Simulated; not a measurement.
# Thermodynamics of metal silicides: hull, first phase, silicon consumed, nucleation and stability against SiO2, step by step

A worked calculation. Computed by a small Python program that keeps every step. Command: `OMP_NUM_THREADS=1 python calculate.py 3024248 3024249 out.jsonl silphase walk`. One thread of a shared host (Intel(R) Xeon(R) Processor @ 2.30GHz), about 0.01 s of CPU time with the checks. Intermediate numbers are printed to about 6 digits and carried at full precision; extremes and crossings named in words are read from the listed rows.

Entropies of formation of the solids are neglected, so heats stand for free energies. Si fractions: M2Si 0.3333, MSi 0.5000, MSi2 0.6667.

Inputs (values chosen for the exercise, for a model metal): heat of formation of M2Si = -37.8 kJ/mol atoms; heat of formation of MSi = -53 kJ/mol atoms; heat of formation of MSi2 = -38.7 kJ/mol atoms; molar volume of M = 6.67 cm^3/mol; molar volume of Si = 12.06 cm^3/mol; Si fraction x_e at the lowest liquidus = 0.15; metal thickness t = 9.5 nm; silicon available t_Si = 8.4 nm; change of interface energy gamma = 0.34 J/m^2; temperature T = 975 K; dG of SiO2 at 900 K per mole of O2 = -750 kJ/mol; dG of the oxide of M at 900 K per mole of O2 = -334 kJ/mol.

Phases: M2Si, MSi, MSi2.

volumes of the three phases per mole of M (cm^3/mol): [9.89, 13.4, 23.2]

resistivities of the three phases (microohm cm): [66, 14, 41]

Constants: e = 1.602176634e-19 C; k_B = 8.617333262e-05 eV/K.

## Which phases are stable

A phase is stable if it lies below every straight line between a phase on its left and one on its right (M and Si at zero). Distance = its heat less the lowest such line, negative for a stable phase.

distance to the lowest tie line (kJ/mol atoms): M2Si -2.4667, MSi -14.7500, MSi2 -3.3667

All three are stable.

## First phase

Effective heat of formation: at the interface the mixture has the Si fraction x_e; the limiting element scales the heat, H_eff = H x_e/x if x_e < x, H (1 - x_e)/(1 - x) otherwise. The rule names the most negative as the first phase; its restriction to congruently melting phases is left out here.

H_eff (kJ/mol atoms): M2Si -17.0100, MSi -15.9000, MSi2 -8.7075

most negative H_eff = -17.01 kJ/mol atoms

The rule picks M2Si, ahead of MSi by 1.1 kJ/mol; it is not the phase with the most negative heat itself. The rule is empirical and ignores nucleation barriers.

## Thickness, silicon consumed, volume change, sheet resistance

Per phase M_a Si_b, for ample silicon (not limited to t_Si): silicide thickness = t V/V_M; silicon consumed = t (b/a) V_Si/V_M; net volume change = V/(V_M + (b/a) V_Si) - 1; the top surface lies (silicide thickness - silicon consumed) above the old interface; sheet resistance = resistivity/thickness.

Films:
```
phase  thickness (nm)  Si consumed (nm)  volume change (%)  top above old interface (nm)  sheet resistance (ohm)
M2Si          14.0862            8.5885           -22.1260                       5.49775                 46.8543
MSi           19.0855           17.1769           -28.4570                       1.90855                  7.3354
MSi2          33.0435           34.3538           -24.6509                      -1.31034                 12.4079
```

silicon consumed by MSi = 17.1769 nm

sheet resistance of MSi = 7.33543 ohm

For a given sheet resistance the silicon consumed goes as resistivity x (b/a)/V: M2Si 3.34, MSi 1.04, MSi2 3.53. It is least for MSi, which matters on shallow junctions and thin silicon. All three reactions shrink the total volume.

## End state on a thin silicon layer

Overall Si fraction x0 = (t_Si/V_Si)/(t_Si/V_Si + t/V_M). In equilibrium the two stable phases that bracket x0 share the atoms by the lever rule.

overall Si fraction x0 = 0.328421

End state: M + M2Si

share of atoms in the Si-richer phase = 0.985264

## Nucleation of MSi2 from MSi and Si

Where free silicon remains, MSi + Si -> MSi2 gains dH = 3 H(MSi2) - 2 H(MSi) per mole of M; per volume dG = |dH|/V(MSi2); r* = 2 gamma/dG, W* = 16 pi gamma^3/(3 dG^2). For comparison the same with MSi forming from the elements, 2 |H(MSi)|/V(MSi).

dH of the reaction = -10.1 kJ/mol M

driving force = 0.435345 kJ/cm^3

critical radius = 1.56198 nm

barrier W* = 21.6874 eV

W*/(k_B T) = 258.125

barrier for MSi from the elements = 0.0656860 eV

The barrier is 330 times that of MSi from the elements, since little energy is left to gain: homogeneous nucleation is out of reach, and only sites that cut the interface energy (grain boundaries, triple junctions) can start it.

## Metal on SiO2

Per mole of O2: M + SiO2 -> oxide of M + (1/b) M_a Si_b has dG = G(oxide of M) - G(SiO2) + ((a + b)/b) H for each silicide; without silicide the last term is absent.

dG without silicide = 416 kJ/mol O2

dG with silicide (kJ/mol O2): M2Si 302.60, MSi 310.00, MSi2 357.95

lowest dG = 302.6 kJ/mol O2

The metal is stable on SiO2 (a tie line joins them), which helps in self-aligned silicide steps; adhesion to the oxide is then often poor.

## First phase against the interface composition

The formulas are those given above.

H_eff (kJ/mol atoms):
```
x_e      M2Si     MSi     MSi2  first phase
0.10  -11.340  -10.60   -5.805         M2Si
0.20  -22.680  -21.20  -11.610         M2Si
0.30  -34.020  -31.80  -17.415         M2Si
0.36  -36.288  -38.16  -20.898          MSi
0.42  -32.886  -44.52  -24.381          MSi
0.48  -29.484  -50.88  -27.864          MSi
0.54  -26.082  -48.76  -31.347          MSi
0.60  -22.680  -42.40  -34.830          MSi
0.66  -19.278  -36.04  -38.313         MSi2
0.75  -14.175  -26.50  -29.025         MSi2
```

Each phase is a triangle with its apex at its own composition. In order of x_e the first phase is M2Si, then MSi, then MSi2. On either side of all three the ranking is that of H/x (Si-poor) or H/(1 - x) (Si-rich).

Checks made by the program: conservation of silicon atoms (relative difference below 1e-10).
